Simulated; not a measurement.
## Repeaters on a long line

k repeaters of size h (resistance R0/h, input and output capacitance h C0 each) cut the line into k parts: t = k [0.69 (R0/h)(c Lr/k + 2 h C0) + 0.38 r c (Lr/k)^2 + 0.69 r (Lr/k) h C0]. The best size is h = sqrt(R0 c/(r C0)) for any k. Switched capacitance c Lr + 2 k h C0.

Parameters, values chosen for the exercise:
- R0 = 12000 ohm (resistance of a unit repeater)
- C0 = 0.036 fF (input capacitance of a unit repeater)
- Lr = 900 um (length of the long line)

r = 24.6793 ohm/um
c = 0.337188 fF/um

The same in every row: best h = 67.49.

Result of one run:
```
t at best h (ps)  t at h/2 (ps)  capacitance at best h (fF)  capacitance at h/2 (fF)
336.6                     355.2                       352.1                    327.8
```

Which number of repeaters k gave this result: 10, 20, 49, 66 or 197?

k = 10.

The whole series:
```
k    t at best h (ps)  t at h/2 (ps)  capacitance at best h (fF)  capacitance at h/2 (fF)
1                2636           2655                       308.3                    305.9
10              336.6          355.2                       352.1                    327.8
20              214.5          233.1                       400.6                    352.1
33              171.8          190.4                       463.8                    383.6
49              156.0          174.6                       541.6                    422.5
66              152.6          171.2                       624.2                    463.8
92              157.2          175.8                       750.5                    527.0
131             172.1          190.7                       940.0                    621.7
197             204.9          223.5                        1261                    782.1
```

The delay goes from 2640 through a minimum of 153 (at k = 66 among the rows listed) to 205 ps; the continuous optimum is k = Lr sqrt(0.38 r c/(1.38 R0 C0)) = 65.5. At the best row, halving their size costs 12.2 % in delay and saves 25.7 % of the switched capacitance.

A small program, about 0.01 s, one thread, Intel Xeon 2.30GHz (shared host): `OMP_NUM_THREADS=1 python calculate.py 2100033 2100034 out.jsonl`
